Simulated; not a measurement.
From log10 r* of oxide 1 back to dH of oxide 1: Ellingham lines: oxide stability, oxygen pressures, gas ratios and reactions at interfaces. Computed by a small Python program. Command: `OMP_NUM_THREADS=1 python calculate.py 3025011 3025012 out.jsonl elling inv`. One thread of a shared host (Intel(R) Xeon(R) Processor @ 2.30GHz), about 0.01 s of CPU time with the checks.

dG = dH - T dS with constant dH and dS, pure solids at unit activity unless said otherwise, pressures in bar. The gas reaction is 2 CO + O2 -> 2 CO2. Melting, changes of phase, lower oxides and carbides, which would bend or add lines, are left out.

Inputs (values chosen for the exercise, modelled on HfO2 (oxide 1) and SiO2 (oxide 2)): dS of oxide 1 = -193 J/(mol K); dH of oxide 2 = -904.3 kJ/mol O2; dS of oxide 2 = -175 J/(mol K); dH of the gas reaction = -565 kJ/mol O2; dS of the gas reaction = -174 J/(mol K); temperature T = 1075 K; gas ratio supplied, reducing over oxidising = 1.2.

Reactions per mole of O2: Hf + O2 -> oxide 1; Si + O2 -> oxide 2. Gas buffer: CO/CO2.

Constants: R = 8.314462618 J/(mol K).

Method. dG = dH - T dS; metal and oxide coexist at log10 p(O2) = dG/(R T ln 10). log10 p(O2) of the gas = dG_gas/(R T ln 10) - 2 log10(ratio); an oxide is in equilibrium with the ratio log10 r* = (dG_gas - dG_oxide)/(2 R T ln 10).

Problem. A run gave the result below. Find the dH of oxide 1, known to lie between -2300 and -1000 kJ/mol O2.

log10 r* of oxide 1 = 14.32355

Solution.

Each step takes the trial c = (a f_b - b f_a)/(f_b - f_a), f being the result less the target; c replaces end b, the old b replaces a if the sign of f changed, and otherwise f_a is halved.

Scan of the range:
```
dH of oxide 1 (kJ/mol O2)  log10 r* of oxide 1
-2300                                  41.6551
-2080                                  36.3103
-1870                                  31.2084
-1650                                  25.8635
-1430                                  20.5187
-1220                                  15.4168
-1000                                  10.0720
```

False position (Illinois rule) inside the bracket:
```
step  end a  end b     trial  log10 r* of oxide 1
1     -1220  -1000  -1175.00              14.3235
```

log10 r* of oxide 1 falls at every point of a 13-point scan of the range (every second point is shown), so one value fits; it is bracketed by -1220 and -1000. The scan shows a straight line, so linear interpolation between any two rows gives the answer at once. Answer: dH of oxide 1 = -1175 kJ/mol O2.
